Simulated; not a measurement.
# Changing the electrical oxide thickness t

Model: thermal, flicker and telegraph noise of a field-effect transistor. Computed by a small Python program. Command: `OMP_NUM_THREADS=1 python calculate.py 3001723 3001724 out.jsonl noise sweep`. One thread of a shared host (Intel(R) Xeon(R) Processor @ 2.30GHz), about 0.01 s of CPU time with the checks.

Strong inversion, threshold roll-off and channel-length modulation left out; noise sources are uncorrelated and are given as one-sided spectral densities.

Inputs (values chosen for the exercise, modelled on a silicon n-channel):
```
quantity                                   value         unit
width W                                      670   micrometre
length L                                    2300           nm
mobility mu                                  270   cm^2/(V s)
saturation velocity v_s                      1.1     1e7 cm/s
overdrive V_ov                              0.54            V
thermal noise factor gamma                   0.9            -
oxide trap density N_t                   9.9e+16  1/(eV cm^3)
oxide barrier phi                            2.7           eV
oxide mass m_ox                             0.28          m_0
Coulomb scattering coefficient alpha_sc     5100        V s/C
frequency f                                 2000           Hz
temperature T                                200            K
```

Operating region: saturation. Flicker model: number with correlated mobility.

Constants: eps_0 = 8.8541878128e-12 F/m; hbar = 1.054571817e-34 J s; m_0 = 9.1093837015e-31 kg; e = 1.602176634e-19 C; k_B = 8.617333262e-05 eV/K; k_B = 1.380649e-23 J/K.

Method:
- C_ox = 3.9 eps_0/t; V_c = 2 v_s L/mu; I = W C_ox v_s V_ov^2/(V_ov + V_c); g_m = W C_ox v_s V_ov (V_ov + 2 V_c)/(V_ov + V_c)^2; g_d0 = mu C_ox (W/L) V_ov.
- Tunnelling length lambda = hbar/(2 sqrt(2 m_ox phi)); flat-band noise S_Vfb = e^2 k_B T lambda N_t/(W L C_ox^2 f). S_I = g_m^2 S_Vfb (1 + alpha_sc mu C_ox I/g_m)^2.
- Thermal: S_I = 4 k_B T gamma g_d0; input-referred S_V = S_I/g_m^2; corner f_c where flicker equals thermal.
- Total input noise from 1 Hz to f_c: sqrt(S_V,thermal [f_c ln(f_c/1 Hz) + f_c - 1 Hz]).
- Active traps per decade of time constant: N_dec = N_t k_B T W L lambda ln(10); a single trap at the interface shifts the threshold by e/(W L C_ox) and the current by g_m times that; tunnelling depth for frequency f, z = lambda ln(1/(2 pi f tau_0)), tau_0 = 1e-10 s.

One run for each value; columns: (1) electrical oxide thickness t (nm); (2) S_Vfb (V^2/Hz); (3) corner frequency f_c (Hz); (4) input-referred thermal noise (nV/sqrt(Hz)); (5) threshold step of one trap (mV):
```
(1)          (2)         (3)      (4)         (5)
1.0   1.3377e-18  1.9214e+05  0.27165  3.0109e-06
1.4   2.6220e-18  1.8908e+05  0.32142  4.2152e-06
2.7   9.7521e-18  2.1507e+05  0.44637  8.1294e-06
3.7   1.8314e-17  2.4518e+05  0.52253  1.1140e-05
5.2   3.6172e-17  2.9477e+05  0.61946  1.5657e-05
7.2   6.9348e-17  3.6400e+05  0.72891  2.1678e-05
10.0  1.3377e-16  4.6312e+05  0.85903  3.0109e-05
```

Give the missing row, electrical oxide thickness t (nm) = 1.9.

Computed row; columns: (1) electrical oxide thickness t (nm); (2) S_Vfb (V^2/Hz); (3) corner frequency f_c (Hz); (4) input-referred thermal noise (nV/sqrt(Hz)); (5) threshold step of one trap (mV):
```
(1)         (2)         (3)      (4)         (5)
1.9  4.8292e-18  1.9565e+05  0.37444  5.7207e-06
```

Interpolating between the two neighbouring rows (the first column on a logarithmic scale, the others too where they are positive) misses most in corner frequency f_c (Hz), by 2.6 %. Over the rows, S_Vfb (V^2/Hz) rises from 1.34e-18 to 1.34e-16 (exponent d ln y / d ln x about 2.0 throughout); corner frequency f_c (Hz) goes from 192000 through a minimum among these rows, 189000 at 1.40, to 463000; input-referred thermal noise (nV/sqrt(Hz)) rises from 0.272 to 0.859 (exponent d ln y / d ln x about 0.50 throughout).

Caution (rows 1.00, 1.40): the probed depth exceeds the electrical oxide thickness, so in a plain SiO2 film traps would exchange with the gate and the 1/f law flattens.

Extremes, crossings and ranges named in words are read from the listed rows.
